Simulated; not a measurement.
Photoconductance decay in a wafer: bulk and surface recombination modes, and iron detection by pair splitting. Inputs raised by 5 %, one at a time. Computed by a small Python program. Command: `OMP_NUM_THREADS=1 python calculate.py 3111558 3111559 out.jsonl pcd sens`. One thread of a shared host (Intel(R) Xeon(R) Processor @ 2.30GHz), about 0.04 s of CPU time with the checks.

Both faces of the wafer have the same S; injection is low and all coefficients are constant. x runs from -W/2 to W/2.

Inputs (values chosen for the exercise, modelled on p-type silicon):
```
quantity                                   value         unit
thickness W                                  300   micrometre
diffusivity D                               26.5       cm^2/s
bulk lifetime tau_b without iron             560  microsecond
surface recombination velocity S            6800         cm/s
iron density [Fe]                        1.1e+11       1/cm^3
electron cross section of Fe_i           3.5e-15         cm^2
effective electron cross section of FeB  4.9e-16         cm^2
thermal velocity v_th                    1.1e+07         cm/s
boron density N_A                        1.6e+16       1/cm^3
storage temperature T                        300            K
```

Constants: k_B = 8.617333262e-05 eV/K.

Method:
- Even modes cos(a x) obey b tan b = S W/(2 D) with b = a W/2, odd modes sin(a x) obey -b cot b = S W/(2 D); each decays at the rate 1/tau_b + D a^2.
- tau_eff is the decay time of the first mode. The surface time is 1/(D a^2) of that mode; shortcuts for it are W/(2 S), W^2/(pi^2 D) and their sum, whose error is sum/surface time - 1.
- Low-injection rates add: 1/tau = 1/tau_eff + v_th sigma [Fe], with sigma of FeB before and of Fe_i after the pairs are split; [Fe] = C (1/tau_after - 1/tau_before), C = 1/(v_th (sigma_i - sigma_FeB)); a 1 % change needs about [Fe] = 0.01 C/tau_eff. The value for FeB is an effective one that includes re-emission from its level.
- Association time tau_a = 5.7e5 (T/N_A) exp(0.66 eV/(k_B T)) s with T in K and N_A in 1/cm^3 (an empirical form); the unpaired share is exp(-t/tau_a).

Runs; columns: (1) input moved; (2) from; (3) to; (4) tau_eff (microsecond); (5) surface time (microsecond); (6) lifetime after splitting (microsecond); (7) tau_a (min):
```
(1)                                                 (2)        (3)    (4)    (5)    (6)    (7)
base run                                              -          -  5.335  5.386  5.217  21.79
thickness W (micrometre)                            300        315  5.771  5.831  5.633  21.79
diffusivity D (cm^2/s)                             26.5     27.825  5.179  5.228  5.068  21.79
bulk lifetime tau_b without iron (microsecond)      560        588  5.338  5.386  5.220  21.79
surface recombination velocity S (cm/s)            6800       7140  5.240  5.289  5.126  21.79
iron density [Fe] (1/cm^3)                      1.1e+11  1.155e+11  5.335  5.386  5.212  21.79
effective electron cross section of FeB (cm^2)  4.9e-16  5.145e-16  5.335  5.386  5.217  21.79
boron density N_A (1/cm^3)                      1.6e+16   1.68e+16  5.335  5.386  5.217  20.75
```

Exponents ln(y'/y) / ln(x'/x):
```
input                                    tau_eff  surface time  lifetime after splitting  tau_a
thickness W                                1.610         1.626                     1.573      0
diffusivity D                             -0.608        -0.613                    -0.594      0
bulk lifetime tau_b without iron           0.009         0.000                     0.009      0
surface recombination velocity S          -0.370        -0.374                    -0.362      0
iron density [Fe]                          0.000         0.000                    -0.023      0
effective electron cross section of FeB    0.000         0.000                     0.000      0
boron density N_A                          0.000         0.000                     0.000     -1
```

Among the inputs moved here: tau_eff answers most in size to thickness W (exponent +1.610), next to diffusivity D (-0.608); its exponent is below 0.0005 for iron density [Fe], effective electron cross section of FeB, boron density N_A. Its exponent +0.009 in bulk lifetime tau_b without iron: the surfaces set the decay. Surface time answers most in size to thickness W (exponent +1.626), next to diffusivity D (-0.613); its exponent is below 0.0005 for bulk lifetime tau_b without iron, iron density [Fe], effective electron cross section of FeB, boron density N_A. lifetime after splitting answers most in size to thickness W (exponent +1.573), next to diffusivity D (-0.594); its exponent is below 0.0005 for effective electron cross section of FeB, boron density N_A. tau_a answers most in size to boron density N_A (exponent -1.000); its exponent is below 0.0005 for thickness W, diffusivity D, bulk lifetime tau_b without iron, surface recombination velocity S, iron density [Fe], effective electron cross section of FeB. Its exponent -1.000 in boron density N_A: each boron atom is a sink.

Extremes, crossings and ranges named in words are read from the listed rows.
